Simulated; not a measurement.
Inputs raised by 5 %, one at a time: non-radiative capture by multiphonon emission, one effective mode. Computed by a small Python program. Command: `OMP_NUM_THREADS=1 python calculate.py 3028208 3028209 out.jsonl capture sens`. One thread of a shared host (Intel(R) Xeon(R) Processor @ 2.30GHz), about 0.05 s of CPU time with the checks.

The initial state (free carrier plus empty centre) lies dE above the final state; both have the same frequency and are displaced by dQ.

Inputs (values chosen for the exercise, with mass, screening and phonons like those of ZnSe): energy released dE = 0.345 eV; phonon energy hbar omega = 20.4 meV; Huang-Rhys factor S = 12.3; electron-phonon coupling W = 0.0021 eV/(u^(1/2) angstrom); cell volume V = 2240 angstrom^3; degeneracy g = 4; broadening b = 15 meV; carrier mass m = 0.756 m_0; dielectric constant eps = 9.14; temperature T = 300 K; defect density N_t = 3e+14 cm^-3.

Centre: repulsive.

Constants: hbar^2/u = 4.18015928e-03 eV angstrom^2; k_B = 8.617333262e-05 eV/K; hbar = 6.582119569e-16 eV s; Ry = 13.605693123 eV; k_B = 1.380649e-23 J/K; m_0 = 9.1093837015e-31 kg.

Method:
- dQ = sqrt(2 S (hbar^2/u)/hbar omega); relaxation energy lambda = S hbar omega; phonons needed P = dE/hbar omega; classical barrier E_b = (dE - lambda)^2/(4 lambda); occupation n = 1/(exp(hbar omega/k_B T) - 1).
- Huang-Rhys weight for a net emission of p phonons: L_p = exp(-S (2n + 1)) ((n + 1)/n)^(p/2) I_p(2 S sqrt(n (n + 1))), I_p the modified Bessel function.
- M_p = sum_m w_m <m_i|Q|(m + p)_f>^2 with Q counted from the final minimum and Boltzmann weights w_m for m = 0..24; <m_i|Q|k_f> = sqrt((hbar^2/u)/(2 hbar omega)) [sqrt(k) <m|k-1> + sqrt(k+1) <m|k+1>], with overlaps of oscillators displaced by d = sqrt(2 S) summed on 1500 points from -16 to 16 + d.
- The delta function is a Gaussian of standard deviation b at dE - p hbar omega.
- C_0 = V (2 pi/hbar) g W^2 sum_p M_p Gaussian_p. The sum runs over the seven p from round(P) - 3 to round(P) + 3; 1 angstrom^3 = 1e-24 cm^3.
- Sommerfeld factor of a repulsive centre: s(k) = 2 pi nu/(exp(2 pi nu) - 1), nu = sqrt(Ry*/E), Ry* = Ry m/eps^2, averaged over (2/sqrt(pi)) sqrt(x) exp(-x) dx with x = E/k_B T = t^2 (trapezoid, t to 6 in steps of 0.01).
- C = s C_0; v = sqrt(3 k_B T/m); sigma = C/v; tau = 1/(C N_t).

Runs; columns: (1) input moved; (2) from; (3) to; (4) capture coefficient C (cm^3/s); (5) cross-section sigma (cm^2); (6) classical barrier E_b (eV); (7) capture time (s):
```
(1)                                                    (2)       (3)        (4)        (5)      (6)        (7)
base run                                                 -         -  7.994e-12  5.951e-19  0.00882  4.170e-04
energy released dE (eV)                              0.345   0.36225  7.427e-12  5.529e-19  0.01235  4.488e-04
Huang-Rhys factor S                                   12.3    12.915  8.518e-12  6.342e-19  0.00631  3.913e-04
electron-phonon coupling W (eV/(u^(1/2) angstrom))  0.0021  0.002205  8.814e-12  6.561e-19  0.00882  3.782e-04
temperature T (K)                                      300       315  9.164e-12  6.658e-19  0.00882  3.637e-04
carrier mass m (m_0)                                 0.756    0.7938  6.910e-12  5.271e-19  0.00882  4.824e-04
dielectric constant eps                               9.14     9.597  1.061e-11  7.899e-19  0.00882  3.142e-04
defect density N_t (cm^-3)                           3e+14  3.15e+14  7.994e-12  5.951e-19  0.00882  3.971e-04
```

Exponents ln(y'/y) / ln(x'/x):
```
input                       capture coefficient C  cross-section sigma  classical barrier E_b  capture time
energy released dE                         -1.509               -1.509                  6.901         1.509
Huang-Rhys factor S                         1.302                1.302                 -6.867        -1.302
electron-phonon coupling W                  2.000                2.000                  0.000        -2.000
temperature T                               2.800                2.300                  0.000        -2.800
carrier mass m                             -2.988               -2.488                  0.000         2.988
dielectric constant eps                     5.802                5.802                  0.000        -5.802
defect density N_t                          0.000                0.000                  0.000        -1.000
```

To which inputs is each result most sensitive?

Among the inputs moved here: capture coefficient C answers most in size to dielectric constant eps (exponent +5.802), next to carrier mass m (-2.988); its exponent is below 0.0005 for defect density N_t. Its exponent +2.000 in electron-phonon coupling W: the golden rule, C goes as W^2. Cross-section sigma answers most in size to dielectric constant eps (exponent +5.802), next to carrier mass m (-2.488); its exponent is below 0.0005 for defect density N_t. Classical barrier E_b answers most in size to energy released dE (exponent +6.901), and about equally to Huang-Rhys factor S (-6.867); its exponent is below 0.0005 for electron-phonon coupling W, temperature T, carrier mass m, dielectric constant eps, defect density N_t. Capture time answers most in size to dielectric constant eps (exponent -5.802), next to carrier mass m (+2.988). Its exponent -1.000 in defect density N_t: tau = 1/(C N_t).

Caution (all rows): the effective Bohr radius is under 10 angstrom, so the effective-mass Sommerfeld factor is rough.
